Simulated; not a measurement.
From lowest formation energy back to growth condition x: formation energy of a charged point defect from supercell energies. Computed by a small Python program. Command: `OMP_NUM_THREADS=1 python calculate.py 3021521 3021522 out.jsonl formation inv`. One thread of a shared host (Intel(R) Xeon(R) Processor @ 2.30GHz), about 0.02 s of CPU time with the checks.

The host is a compound AB. Making the defect adds n_A = 1, n_B = -1 atoms to the cell. All total energies are inputs. E_F is counted from the valence-band maximum (VBM); x = 0 is A-rich and x = 1 B-rich growth.

Inputs (values chosen for the exercise, with gap and screening modelled on ZnSe): E_VBM of the host cell = 2.191 eV; potential alignment dV = -0.079 eV; dielectric constant eps = 9.2; cell length L = 17 angstrom; mu_A of the pure element = -4.193 eV; mu_B of the pure element = -3.816 eV; formation enthalpy dH of AB = -1.89 eV; Fermi level E_F = 0.837 eV; temperature T = 1400 K; site density N_s = 3.3e+22 cm^-3.

Defect: A on a B site. Supercell lattice: sc.

charge states q: [1, 0, -1]

E(defect, q) - E(host), in the order of q (eV): [0.042, 3.209, 6.36]

Constants: e^2/(4 pi eps_0) = 14.39964548 eV angstrom; k_B = 8.617333262e-05 eV/K.

Method:
- dmu_A = x dH and dmu_B = (1 - x) dH, so that dmu_A + dmu_B = dH; mu = mu(element) + dmu.
- The reservoir term is sum n_i mu_i.
- Image-charge correction of a point charge in a neutralising background: E_corr = q^2 alpha e^2/(4 pi eps_0) / (2 eps L), alpha = 2.837297 for a sc array with L the cube root of the volume.
- E_f(q, E_F) = [E(defect, q) - E(host)] - sum n_i mu_i + q (E_VBM + dV + E_F) + E_corr(q).
- E_f(q, E_F) = E_f(q, 0) + q E_F.
- c_q = N_s exp(-E_f(q, E_F)/k_B T), with all degeneracy factors one and no vibrational entropy.

Task: A run gave the result below. Find the growth condition x, known to lie between 0.27 and 0.61.

lowest formation energy = 3.01364 eV

Result:

Each step takes the trial c = (a f_b - b f_a)/(f_b - f_a), f being the result less the target and a, b, c the logarithms of the listed values; c replaces end b, the old b replaces a if the sign of f changed, and otherwise f_a is halved.

Scan of the range:
```
growth condition x  lowest formation energy (eV)
0.270                                    2.62921
0.309                                    2.77663
0.354                                    2.94673
0.406                                    3.14329
0.465                                    3.36631
0.533                                    3.62335
0.610                                    3.91441
```

False position (Illinois rule, in the logarithm of the input) inside the bracket:
```
step     end a     end b     trial  lowest formation energy (eV)
1     0.354000  0.406000  0.370906                       3.01064
2     0.406000  0.370906  0.371665                       3.01351
3     0.406000  0.371665  0.371731                       3.01376
4     0.371665  0.371731  0.371700                       3.01364
5     0.371731  0.371700  0.371700                       3.01364
```

Lowest formation energy rises at every point of a 13-point scan of the range (every second point is shown), so one value fits; it is bracketed by 0.354 and 0.406. The scan shows a straight line, so linear interpolation between any two rows gives the answer at once. Answer: growth condition x = 0.3717.
